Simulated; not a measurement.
# Worked calculation: p-channel MOS with a buried SiGe layer: buried and surface channels

A small program, about 0.03 s, one thread, Intel Xeon 2.30GHz (shared host): `OMP_NUM_THREADS=1 python calculate.py 2042130 2042131 out.jsonl` Printed values are rounded.

Gate, insulator, undoped silicon cap (tc), undoped SiGe layer (tw), n-type body with full ionisation. One permittivity for all semiconductor layers. u is the upward band bending at the top of the SiGe layer, where the buried holes p2 sit as a sheet; the surface holes p1 sit at the insulator. Each sheet is one two-dimensional band: p = D Vt ln(1 + exp(eta)), D = m m0 q/(pi hbar^2). E0 = Eg - Vt ln(Nc/Nd) is the height of the Fermi level above the valence edge in the neutral body. Cox = eps0 eox/tox.

Values chosen for this exercise; band and dielectric values close to those of silicon: temperature T = 350 K; band gap Eg = 1.1 eV; relative permittivity eps_r = 11.7; conduction-band density of states at T Nc = 3.54e19 cm^-3; relative permittivity of the gate insulator (close to silicon dioxide) eox = 3.9; insulator thickness tox = 1 nm; donor density of the body below the channel Nd = 2.2e17 cm^-3; flat-band voltage Vfb = 0.02 V; germanium fraction of the buried layer x = 0.44; valence-band offset per unit of x kv = 0.81 eV; silicon cap thickness tc = 5.9 nm; thickness of the SiGe layer tw = 8.7 nm; density-of-states mass of holes at the surface m1 = 0.47 m0; density-of-states mass of holes in the SiGe m2 = 0.36 m0; hole mobility at the surface u1 = 68 cm^2/(V s); hole mobility in the SiGe u2 = 320 cm^2/(V s); quantisation energy, taken equal in both channels Eq = 0.03 eV; gate voltage Vg = -1.16 V.

Constants: q = 1.602176634e-19 C, kB = 1.380649e-23 J/K, hbar = 1.054571817e-34 J s, m0 = 9.1093837015e-31 kg, Vt = kB T/q, eps0 = 8.8541878128e-14 F/cm where lengths are in cm. Results are converted to the units shown.

Range of the model: Fixed quantisation energies and sheet charges are rough: real levels rise with the field, and thin caps let the two channels merge.

## Starting value

u = 0.59 V.

u at the start = 0.59 V

## Iteration 1: new u

Depletion below the SiGe: u - Vt = q Nd W^2/(2 eps0 eps_r) + q Nd W tw/(eps0 eps_r); N_dep = Nd W; eta2 = (u + kv x - Eq - E0)/Vt; us = u + q (N_dep + p2) tc/(eps0 eps_r); eta1 = (us - Eq - E0)/Vt; Vg = Vfb - us - q (N_dep + p1 + p2)/Cox. Newton step u(new) = u - (Vg(u) - Vg)/s, s = dVg/du by central differences over 1e-6 V.

W = 49.32103 nm
N_dep = 1.085063e12 cm^-2
p2 = 1.412867e12 cm^-2
us = 0.8179334 V
p1 = 3.050260e10 cm^-2
Vg(u) = -0.9152471 V
s = -6.917227
u after iteration 1 = 0.6253831 V

## Iteration 2: new u

As before.

W = 51.08648 nm
N_dep = 1.123903e12 cm^-2
p2 = 3.537407e12 cm^-2
us = 1.050723 V
p1 = 1.501070e13 cm^-2
Vg(u) = -1.943460 V
s = -83.90344
u after iteration 2 = 0.6160455 V

## Course of the iteration

Stop when the step is below 1e-10 V, or after 40 iterations.

Course of the iteration:

| iteration | u before the step (V) | step (V) |
|---|---|---|
| 1 | 0.59 | 0.0354 |
| 2 | 0.6253831 | -9.34e-3 |
| 3 | 0.6160455 | -3.74e-3 |
| 4 | 0.6123013 | -1.12e-3 |
| 5 | 0.6111850 | -8.42e-5 |
| 6 | 0.6111008 | -4.33e-7 |
| 7 | 0.6111004 | -1.14e-11 |

Converged in 7 iterations.

## Hole sheets and mean mobility

converged u = 0.6111004 V

Depletion below the SiGe: u - Vt = q Nd W^2/(2 eps0 eps_r) + q Nd W tw/(eps0 eps_r); N_dep = Nd W; eta2 = (u + kv x - Eq - E0)/Vt; us = u + q (N_dep + p2) tc/(eps0 eps_r); eta1 = (us - Eq - E0)/Vt; Vg = Vfb - us - q (N_dep + p1 + p2)/Cox. Share p2/(p1 + p2); mean mobility (u1 p1 + u2 p2)/(p1 + p2); field in the cap q (N_dep + p2)/(eps0 eps_r).

p2 = 2.500963e12 cm^-2
p1 = 1.553687e12 cm^-2
share in the SiGe = 61.68135 %
mean mobility = 223.4370 cm^2/(V s)
field in the cap = 0.5582157 MV/cm
drop across the cap = 0.3293473 V

The drop across the cap is 0.924 of the offset kv x = 0.356 eV, so the surface is the shallower well for holes.
